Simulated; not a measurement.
From mobility mu back to remote charge density N_i: low-temperature mobility of a two-dimensional electron gas with static screening. Computed by a small Python program. Command: `OMP_NUM_THREADS=1 python calculate.py 3019751 3019752 out.jsonl twodeg inv`. One thread of a shared host (Intel(R) Xeon(R) Processor @ 2.30GHz), about 0.1 s of CPU time with the checks.

One subband is filled, the gas is degenerate and scatters at the Fermi circle; one permittivity serves on both sides of the interface. All formulas are in SI units, masses times m_0. Piezoelectric and polar phonons are left out, and n_s is taken as set by a gate, independent of N_i.

Inputs (values chosen for the exercise, modelled on a GaN heterojunction):
```
quantity                                        value    unit
in-plane mass m                                 0.206     m_0
mass across the layer m_z                       0.205     m_0
permittivity eps                                 9.81       -
valley degeneracy g_v                               1       -
sheet density n_s                             1.1e+12  1/cm^2
depletion charge N_d                          6.6e+10  1/cm^2
roughness height Delta                           0.49      nm
correlation length Lambda                         5.2      nm
distance d of the charges from the interface       15      nm
density rho                                      6150  kg/m^3
sound velocity v_l                               7970     m/s
deformation potential D_A                         8.9      eV
temperature T                                     4.2       K
```

Wave function: ideal sheet. Roughness spectrum: exponential.

Constants: m_0 = 9.1093837015e-31 kg; e = 1.602176634e-19 C; eps_0 = 8.8541878128e-12 F/m; hbar = 1.054571817e-34 J s; k_B = 1.380649e-23 J/K.

Method:
- k_F = sqrt(2 pi n_s/g_v); E_F = hbar^2 k_F^2/(2 m); q_TF = g_v m e^2/(2 pi eps eps_0 hbar^2); Fang-Howard parameter b = [12 m_z e^2 (N_d + 11 n_s/32)/(eps eps_0 hbar^2)]^(1/3), mean depth 3/b; effective field F = e (N_d + n_s/2)/(eps eps_0).
- Form factors of a sheet of zero thickness: G(q) = 1, P(q) = exp(-q d). Dielectric function eps(q) = 1 + q_TF G(q)/q, with q = 2 k_F sin(theta/2).
- Roughness: <|U|^2> = (e F)^2 S(q), S = pi Delta^2 Lambda^2/(1 + q^2 Lambda^2/2)^(3/2).
- 1/tau_t = (m/(pi hbar^3)) int_0^pi (1 - cos theta) <|U|^2>/eps(q)^2 dtheta; the quantum rate 1/tau_q drops the factor (1 - cos theta); 200 Gauss-Legendre points in s with theta = pi s^2, s from 0 to 1; mu = e tau_t/m.
- Remote charges: <|U|^2> = N_i [e^2 P(q)/(2 eps eps_0 q)]^2.
- Unscreened deformation potential in equipartition: 1/tau = m D_A^2 k_B T I/(rho v_l^2 hbar^3), I = int |psi|^4 dz = 3 b/16 for the Fang-Howard function (used for both wave-function options); mu = e tau/m. Bloch-Grueneisen temperature T_BG = 2 hbar v_l k_F/k_B.
- At the Fermi circle the rates add, so 1/mu is the sum; sheet resistance 1/(n_s e mu); mean free path hbar k_F mu/e; the quantum time adds the rates 1/tau_q, with the isotropic acoustic rate e/(m mu).

Task: A run gave the result below. Find the remote charge density N_i, known to lie between 6.4e+10 and 2.3e+11 1/cm^2.

mobility mu = 42355.57 cm^2/(V s)

Result:

Each step takes the trial c = (a f_b - b f_a)/(f_b - f_a), f being the result less the target and a, b, c the logarithms of the listed values; c replaces end b, the old b replaces a if the sign of f changed, and otherwise f_a is halved.

Scan of the range:
```
remote charge density N_i (1/cm^2)  mobility mu (cm^2/(V s))
6.40e+10                                             42699.7
7.92e+10                                             42604.5
9.80e+10                                             42487.5
1.21e+11                                             42345.1
1.50e+11                                             42166.9
1.86e+11                                             41947.8
2.30e+11                                             41683.1
```

False position (Illinois rule, in the logarithm of the input) inside the bracket:
```
step        end a        end b        trial  mobility mu (cm^2/(V s))
1     9.80000e+10  1.21000e+11  1.19135e+11                   42356.6
2     1.21000e+11  1.19135e+11  1.19299e+11                   42355.6
3     1.21000e+11  1.19299e+11  1.19301e+11                   42355.6
4     1.19299e+11  1.19301e+11  1.19300e+11                   42355.6
```

Mobility mu falls at every point of a 13-point scan of the range (every second point is shown), so one value fits; it is bracketed by 9.80e10 and 1.21e11. Answer: remote charge density N_i = 1.193e11 1/cm^2.

Caution: T is below the Bloch-Grueneisen temperature T_BG, so equipartition fails: the acoustic mobility is only a lower bound and the acoustic share of 1/mu is overstated.
